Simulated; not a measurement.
Ellingham lines: oxide stability, oxygen pressures, gas ratios and reactions at interfaces. Changing the activity of metal 1 in an alloy. Computed by a small Python program. Command: `OMP_NUM_THREADS=1 python calculate.py 3022634 3022635 out.jsonl elling sweep`. One thread of a shared host (Intel(R) Xeon(R) Processor @ 2.30GHz), about 0.01 s of CPU time with the checks.

dG = dH - T dS with constant dH and dS, pure solids at unit activity unless said otherwise, pressures in bar. The gas reaction is 2 CO + O2 -> 2 CO2. Melting, changes of phase, lower oxides and carbides, which would bend or add lines, are left out.

Inputs (values chosen for the exercise, modelled on MgO (oxide 1) and SiO2 (oxide 2)):
```
quantity                           value       unit
dH of oxide 1                      -1213  kJ/mol O2
dS of oxide 1                       -218  J/(mol K)
dH of oxide 2                     -902.4  kJ/mol O2
dS of oxide 2                       -175  J/(mol K)
metal atoms per O2 in oxide 1, n       2          -
temperature T                       1325          K
```

Reactions per mole of O2: 2 Mg + O2 -> oxide 1; Si + O2 -> oxide 2.

Constants: R = 8.314462618 J/(mol K).

Method. dG = dH - T dS; metal and oxide coexist at log10 p(O2) = dG/(R T ln 10). Metal 2 + oxide 1 -> metal 1 + oxide 2 has dG_x = dG_2 - dG_1 per mole of O2 moved. With metal 1 dissolved at activity a the reaction gains n R T ln a; it is at equilibrium for log10 a* = -dG_x/(n R T ln 10). The lines cross at T_x = (dH_2 - dH_1)/(dS_2 - dS_1).

One run for each value:
```
activity of metal 1 in an alloy  dG_x at the activity a (kJ/mol O2)  dG_x, pure metals (kJ/mol O2)
1.00e-08                                                -1.5224e+02                        253.625
1.00e-07                                                -1.0151e+02                        253.625
1.00e-06                                                -5.0777e+01                        253.625
1.00e-05                                                -4.3039e-02                        253.625
1.00e-04                                                 5.0691e+01                        253.625
1.00e-03                                                 1.0142e+02                        253.625
1.00e-02                                                 1.5216e+02                        253.625
1.00e-01                                                 2.0289e+02                        253.625
1.00e+00                                                 2.5362e+02                        253.625
```

Describe and explain the trends.

Over the rows, dG_x at the activity a (kJ/mol O2) rises from -152 to 254; dG_x, pure metals (kJ/mol O2) does not change. dG_x falls by n R T ln 10 = 50.73 kJ for each decade of dilution and passes zero at a* = 10^-5.00: below it the oxide gives up metal to the alloy.

Extremes, crossings and ranges named in words are read from the listed rows.
